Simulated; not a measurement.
# From one set of inputs to another, one input at a time

Model: scattering rates of a carrier in a spherical band by Fermi's golden rule. Computed by a small Python program. Command: `OMP_NUM_THREADS=1 python calculate.py 3024233 3024234 out.jsonl scatter ladder`. One thread of a shared host (Intel(R) Xeon(R) Processor @ 2.30GHz), about 0.02 s of CPU time with the checks.

For isotropic or elastic processes the rate listed is the momentum relaxation rate; for polar optical scattering the out-scattering rate W and the momentum rate W (1 - (k'/k) <cos>) differ. Transfer to upper valleys is left out, so total rates above their minima (about 0.3 eV in GaAs) are too low.

The inputs printed are set A. Set A is modelled on 4H-SiC; the values taken over come from a set modelled on ZnO. Inputs not listed in the table keep their values of set A, so the rows need not describe a real material.

Inputs (values chosen for the exercise, modelled on 4H-SiC):

| quantity | value | unit |
|---|---|---|
| effective mass m | 0.358 | m_0 |
| non-parabolicity alpha | 0.3 | 1/eV |
| static permittivity eps_s | 9.7 | - |
| high-frequency permittivity eps_inf | 6.5 | - |
| density rho | 3210 | kg/m^3 |
| sound velocity v_l | 13500 | m/s |
| acoustic deformation potential D_A | 12 | eV |
| optical phonon energy hbar w | 118 | meV |
| piezoelectric coupling K | 0.016 | - |
| ionised impurity density N_I | 4.9e+17 | 1/cm^3 |
| temperature T | 200 | K |
| carrier energy E | 83 | meV |
| alloy fraction x | 0.48 | - |
| alloy potential U | 0.5 | eV |
| equivalent cubic lattice constant a | 4.36 | angstrom |

Crystal: polar. Band: Kane. Impurity formula: Brooks-Herring. Further scattering: alloy.

Constants: k_B = 8.617333262e-05 eV/K; eps_0 = 8.8541878128e-12 F/m; k_B = 1.380649e-23 J/K; e = 1.602176634e-19 C; m_0 = 9.1093837015e-31 kg; hbar = 1.054571817e-34 J s; hbar = 6.582119569e-16 eV s.

Method:
- Phonon occupation N_q = 1/(exp(hbar w/(k_B T)) - 1).
- Debye screening by free carriers of density N_I: L_s = sqrt(eps_s eps_0 k_B T/(e^2 N_I)).
- Kane band: hbar^2 k^2/(2 m) = E (1 + alpha E), speed v = hbar k/(m (1 + 2 alpha E)), states per spin, volume and energy g(E) = m k (1 + 2 alpha E)/(2 pi^2 hbar^2); overlap factors are set to 1. Masses are multiplied by m_0 and all formulas are in SI units.
- Singly charged impurities, momentum relaxation: 1/tau = N_I e^4 m (1 + 2 alpha E) Phi/(8 pi (eps_s eps_0)^2 hbar^3 k^3), with alpha = 0 for a parabolic band.
- Brooks-Herring: Phi = ln(1 + b) - b/(1 + b), b = 4 k^2 L_s^2.
- Acoustic deformation potential (elastic, equipartition, absorption and emission together): 1/tau = 2 pi k_B T D_A^2 g(E)/(hbar rho v_l^2).
- Polar optical, unscreened: W = e^2 w (1/eps_inf - 1/eps_s) m (1 + 2 alpha E') ln|(k + k')/(k - k')| / (4 pi eps_0 hbar^2 k), times N_q for absorption (E' = E + hbar w) and N_q + 1 for emission (E' = E - hbar w > 0), with alpha = 0 for a parabolic band; mean cosine of the angle <cos> = (k^2 + k'^2)/(2 k k') - 1/ln|(k + k')/(k - k')|.
- Momentum rate of a polar process: W (1 - (k'/k) <cos>).
- Piezoelectric (elastic, unscreened, momentum relaxation): 1/tau = e^2 K^2 k_B T m (1 + 2 alpha E)/(2 pi eps_s eps_0 hbar^3 k), with alpha = 0 for a parabolic band.
- Alloy disorder: 1/tau = (2 pi/hbar) Omega x (1 - x) U^2 g(E), Omega = a^3/4 (other conventions for Omega rescale U).
- Rates add: 1/tau_m is the sum, and the mean free path is v tau_m.

Each row keeps all changes above it:

| input moved | from | to | ionised-impurity rate (1/s) | momentum relaxation time tau_m (fs) | mean free path (nm) |
|---|---|---|---|---|---|
| set A | - | - | 2.2280e+12 | 154.24 | 42.476 |
| ionised impurity density N_I (1/cm^3) | 4.9e+17 | 6.1e+16 | 4.5936e+11 | 212.10 | 58.410 |
| sound velocity v_l (m/s) | 13500 | 6730 | 4.5936e+11 | 109.92 | 30.272 |
| acoustic deformation potential D_A (eV) | 12 | 8.7 | 4.5936e+11 | 157.95 | 43.500 |
| high-frequency permittivity eps_inf | 6.5 | 3.7 | 4.5936e+11 | 155.81 | 42.910 |
| carrier energy E (meV) | 83 | 140 | 2.3311e+11 | 7.25 | 2.532 |
| alloy potential U (eV) | 0.5 | 0.68 | 2.3311e+11 | 7.09 | 2.475 |
| piezoelectric coupling K | 0.016 | 0.19 | 2.3311e+11 | 7.03 | 2.454 |

Ionised-impurity rate goes from 2.23e12 to 2.33e11, a factor 0.105 in all. The largest single move comes from ionised impurity density N_I (a factor 0.206). Momentum relaxation time tau_m goes from 154 to 7.03, a factor 0.0456 in all. The largest single move comes from carrier energy E (a factor 0.0465), and acoustic deformation potential D_A works against it (a factor 1.44). Mean free path goes from 42.5 to 2.45, a factor 0.0578 in all. The largest single move comes from carrier energy E (a factor 0.0590), and acoustic deformation potential D_A works against it (a factor 1.44). The single moves hold for this order of the switches; the total does not depend on the order.

Caution (rows carrier energy E, alloy potential U, piezoelectric coupling K): hbar/tau is more than half the carrier energy, so the golden rule and a sharp energy lose their meaning.

Extremes, crossings and ranges named in words are read from the listed rows.
